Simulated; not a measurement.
Stepped quantum well by finite differences: sweeps and comparisons. A value that a table varies takes the place of the one given here.

Finite differences on points z_i at the centres of cells of width h: H_ii = (c/h^2)(1/m_(i-1/2) + 1/m_(i+1/2)) + V_i, H_(i,i+1) = -(c/h^2)/m_(i+1/2), where m_(i+1/2) is the mean of the masses at the two points (the end values are repeated outwards), psi = 0 on the points beyond both ends, c = hbar^2/2m0. The field adds e F (z - z0) with z0 the middle of the structure; 1 kV/cm = 1e-5 eV/angstrom.

Constants: hbar^2/2m0 = 3.80998211 eV angstrom^2.

Inputs chosen for the exercise (near those of a GaAs well in AlAs, Gamma valley only: the X edge of AlAs, about 0.2 eV up, is left out; the results hold for these values, not for the real material): layers = ((28, 0.993, 0.152), (14, 0, 0.0672), (35, 0.447, 0.1054), (28, 0.993, 0.152)) (each layer: thickness in angstrom, band edge in eV, mass in m0); hf = 0.4375 angstrom (cell width of the fine grid); Fs = (0, 100, 200, 300, 400, 500, 600) kV/cm (fields); F = 0 kV/cm (field along z).

## Stark shift

Fine grid. Perturbation theory: dE1 = e F z_11 - beta (e F)^2 with beta = sum_j z_1j^2/(E_j - E_1) over the 13 next levels at zero field, z from z0.

Levels against field:

| F (kV/cm) | E1 (eV) | E2 (eV) | dE1 (meV) | second order (meV) | <z - z0> (angstrom) | E2 - E1 (meV) |
|---|---|---|---|---|---|---|
| 0 | 0.3578 | 0.6528 | 0.00 | 0.00 | -12.5 | 295.0 |
| 100 | 0.3450 | 0.6616 | -12.80 | -12.81 | -13.1 | 316.6 |
| 200 | 0.3317 | 0.6701 | -26.08 | -26.18 | -13.5 | 338.4 |
| 300 | 0.3180 | 0.6783 | -39.78 | -40.10 | -13.9 | 360.3 |
| 400 | 0.3039 | 0.6862 | -53.85 | -54.58 | -14.2 | 382.3 |
| 500 | 0.2895 | 0.6936 | -68.25 | -69.61 | -14.6 | 404.1 |
| 600 | 0.2748 | 0.7005 | -82.96 | -85.20 | -14.9 | 425.6 |

z_11 = -12.54 angstrom
beta = 277.3 angstrom^2/eV

What can be read from the table?

The state sits -12.5 angstrom off the middle at zero field, so the shift starts linearly in F. At 600 kV/cm E1 has moved by -82.96 meV, where second order gives -85.20 meV; they differ by 2.7 % there. The electron moves by -2.3 angstrom, against the rise of the potential. From 600 kV/cm on E2 lies above the lowest point of the outer barrier, so it is a resonance or a state of the finite grid, held or pushed up by its ends. E2 - E1 grows with the field; the ends are 295.0 and 425.6 meV.

## Order of mass and momentum

Fine grid. Hermitian kinetic operators m^a p m^b p m^a with 2a + b = -1: H_ii = (c/h^2) m_i^(2a) (m_(i-1/2)^b + m_(i+1/2)^b) + V_i, H_(i,i+1) = -(c/h^2) m_i^a m_(i+1)^a m_(i+1/2)^b; BenDaniel-Duke is a = 0. The halved form has H_ii = 2c/(h^2 m_i) + V_i and H_(i,i+1) = -(c/2h^2)(1/m_i + 1/m_(i+1)). The shifts are measured against BenDaniel-Duke; the last column repeats E1 with cells of hf/4.

Levels (eV):

| operator | E1 | E2 | E1 - E1(BDD) (meV) | E1 at hf/4 |
|---|---|---|---|---|
| BenDaniel-Duke | 0.3578 | 0.6528 | 0.0 | 0.3579 |
| (1/m) p^2 + p^2 (1/m), halved | -0.7148 | 0.4094 | -1072.6 | -19.2863 |
| m^(-1/2) p^2 m^(-1/2) | 0.4543 | 0.7226 | 96.5 | 0.4544 |
| m^(-1/4) p m^(-1/2) p m^(-1/4) | 0.4119 | 0.6831 | 54.1 | 0.4120 |
| one mass, the smallest | 0.4172 | 0.7642 | 59.4 | 0.4172 |

What does this show?

The three forms m^a p m^b p m^a span 96.5 meV in E1, 33 % of E2 - E1; they differ only at the mass steps (largest to smallest mass 2.26), where m^a psi is the continuous quantity. Dropping the mass step altogether moves E1 by +59.4 meV. Refining the grid moves the halved form by -18571.5 meV, against at most 0.16 meV for the other three: at an abrupt step it has no limit as the grid is refined.

Run: a small program, `OMP_NUM_THREADS=1 python calculate.py 1251903 1251904 out.jsonl`; Intel(R) Xeon(R) Processor @ 2.30GHz, one thread, shared host; about 0.01 s of CPU time with all checks.
